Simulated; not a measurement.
Scattering rates of a carrier in a spherical band by Fermi's golden rule: one step, computed by a small program. Command: `OMP_NUM_THREADS=1 python calculate.py 3029320 3029321 out.jsonl scatter walk`. One thread of a shared host (Intel(R) Xeon(R) Processor @ 2.30GHz), about 0.01 s of CPU time with the checks.

For isotropic or elastic processes the rate listed is the momentum relaxation rate; for polar optical scattering the out-scattering rate W and the momentum rate W (1 - (k'/k) <cos>) differ. Transfer to upper valleys is left out, so total rates above their minima (about 0.3 eV in GaAs) are too low.

Question. The band at energy E. Kane band: hbar^2 k^2/(2 m) = E (1 + alpha E), speed v = hbar k/(m (1 + 2 alpha E)), states per spin, volume and energy g(E) = m k (1 + 2 alpha E)/(2 pi^2 hbar^2); overlap factors are set to 1. Masses are multiplied by m_0 and all formulas are in SI units.

Inputs (values chosen for the exercise, for a model polar semiconductor): effective mass m = 0.036 m_0; non-parabolicity alpha = 1.5 1/eV; carrier energy E = 44 meV.

Crystal: polar. Band: Kane. Impurity formula: Conwell-Weisskopf. Further scattering: alloy.

Constants: m_0 = 9.1093837015e-31 kg; e = 1.602176634e-19 C; hbar = 1.054571817e-34 J s.

Give: wave number k; speed v; g(E).

Answer.

wave number k = 0.21052 1/nm

speed v = 5.9804e+05 m/s

g(E) = 5.7038e+18 1/(eV cm^3)

Non-parabolicity raises g(E) by a factor 1.169 and changes the speed by a factor 0.912 against a parabolic band at the same E.
